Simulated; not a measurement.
Non-radiative capture by multiphonon emission, one effective mode. Inputs raised by 2 %, one at a time. Computed by a small Python program. Command: `OMP_NUM_THREADS=1 python calculate.py 3013880 3013881 out.jsonl capture sens`. One thread of a shared host (Intel(R) Xeon(R) Processor @ 2.30GHz), about 0.05 s of CPU time with the checks.

The initial state (free carrier plus empty centre) lies dE above the final state; both have the same frequency and are displaced by dQ.

Inputs (values chosen for the exercise, with mass, screening and phonons like those of ZnO): energy released dE = 1.53 eV; phonon energy hbar omega = 69.7 meV; Huang-Rhys factor S = 15.2; electron-phonon coupling W = 0.022 eV/(u^(1/2) angstrom); cell volume V = 1810 angstrom^3; degeneracy g = 1; broadening b = 62 meV; carrier mass m = 0.274 m_0; dielectric constant eps = 8.62; temperature T = 300 K; defect density N_t = 5e+14 cm^-3.

Centre: repulsive.

Constants: hbar^2/u = 4.18015928e-03 eV angstrom^2; k_B = 8.617333262e-05 eV/K; hbar = 6.582119569e-16 eV s; Ry = 13.605693123 eV; k_B = 1.380649e-23 J/K; m_0 = 9.1093837015e-31 kg.

Method:
- dQ = sqrt(2 S (hbar^2/u)/hbar omega); relaxation energy lambda = S hbar omega; phonons needed P = dE/hbar omega; classical barrier E_b = (dE - lambda)^2/(4 lambda); occupation n = 1/(exp(hbar omega/k_B T) - 1).
- Huang-Rhys weight for a net emission of p phonons: L_p = exp(-S (2n + 1)) ((n + 1)/n)^(p/2) I_p(2 S sqrt(n (n + 1))), I_p the modified Bessel function.
- M_p = sum_m w_m <m_i|Q|(m + p)_f>^2 with Q counted from the final minimum and Boltzmann weights w_m for m = 0..24; <m_i|Q|k_f> = sqrt((hbar^2/u)/(2 hbar omega)) [sqrt(k) <m|k-1> + sqrt(k+1) <m|k+1>], with overlaps of oscillators displaced by d = sqrt(2 S) summed on 1500 points from -16 to 16 + d.
- The delta function is a Gaussian of standard deviation b at dE - p hbar omega.
- C_0 = V (2 pi/hbar) g W^2 sum_p M_p Gaussian_p. The sum runs over the seven p from round(P) - 3 to round(P) + 3; 1 angstrom^3 = 1e-24 cm^3.
- Sommerfeld factor of a repulsive centre: s(k) = 2 pi nu/(exp(2 pi nu) - 1), nu = sqrt(Ry*/E), Ry* = Ry m/eps^2, averaged over (2/sqrt(pi)) sqrt(x) exp(-x) dx with x = E/k_B T = t^2 (trapezoid, t to 6 in steps of 0.01).
- C = s C_0; v = sqrt(3 k_B T/m); sigma = C/v; tau = 1/(C N_t).

Runs; columns: (1) input moved; (2) from; (3) to; (4) capture coefficient C (cm^3/s); (5) cross-section sigma (cm^2); (6) classical barrier E_b (eV); (7) capture time (s):
```
(1)                                                   (2)      (3)        (4)        (5)      (6)        (7)
base run                                                -        -  9.605e-11  4.305e-18  0.05225  2.082e-05
energy released dE (eV)                              1.53   1.5606  8.429e-11  3.778e-18  0.05927  2.373e-05
Huang-Rhys factor S                                  15.2   15.504  1.072e-10  4.805e-18  0.04672  1.866e-05
electron-phonon coupling W (eV/(u^(1/2) angstrom))  0.022  0.02244  9.993e-11  4.479e-18  0.05225  2.001e-05
temperature T (K)                                     300      306  1.005e-10  4.459e-18  0.05225  1.990e-05
carrier mass m (m_0)                                0.274  0.27948  9.223e-11  4.175e-18  0.05225  2.169e-05
dielectric constant eps                              8.62   8.7924  1.041e-10  4.664e-18  0.05225  1.922e-05
defect density N_t (cm^-3)                          5e+14  5.1e+14  9.605e-11  4.305e-18  0.05225  2.041e-05
```

Exponents ln(y'/y) / ln(x'/x):
```
input                       capture coefficient C  cross-section sigma  classical barrier E_b  capture time
energy released dE                         -6.596               -6.596                  6.363         6.596
Huang-Rhys factor S                         5.545                5.545                 -5.653        -5.545
electron-phonon coupling W                  2.000                2.000                  0.000        -2.000
temperature T                               2.277                1.777                  0.000        -2.277
carrier mass m                             -2.051               -1.551                  0.000         2.051
dielectric constant eps                     4.050                4.050                  0.000        -4.050
defect density N_t                          0.000                0.000                  0.000        -1.000
```

Among the inputs moved here: capture coefficient C answers most in size to energy released dE (exponent -6.596), next to Huang-Rhys factor S (+5.545); its exponent is below 0.0005 for defect density N_t. Its exponent +2.000 in electron-phonon coupling W: the golden rule, C goes as W^2. Cross-section sigma answers most in size to energy released dE (exponent -6.596), next to Huang-Rhys factor S (+5.545); its exponent is below 0.0005 for defect density N_t. Classical barrier E_b answers most in size to energy released dE (exponent +6.363), next to Huang-Rhys factor S (-5.653); its exponent is below 0.0005 for electron-phonon coupling W, temperature T, carrier mass m, dielectric constant eps, defect density N_t. Capture time answers most in size to energy released dE (exponent +6.596), next to Huang-Rhys factor S (-5.545). Its exponent -1.000 in defect density N_t: tau = 1/(C N_t).

Extremes, crossings and ranges named in words are read from the listed rows.
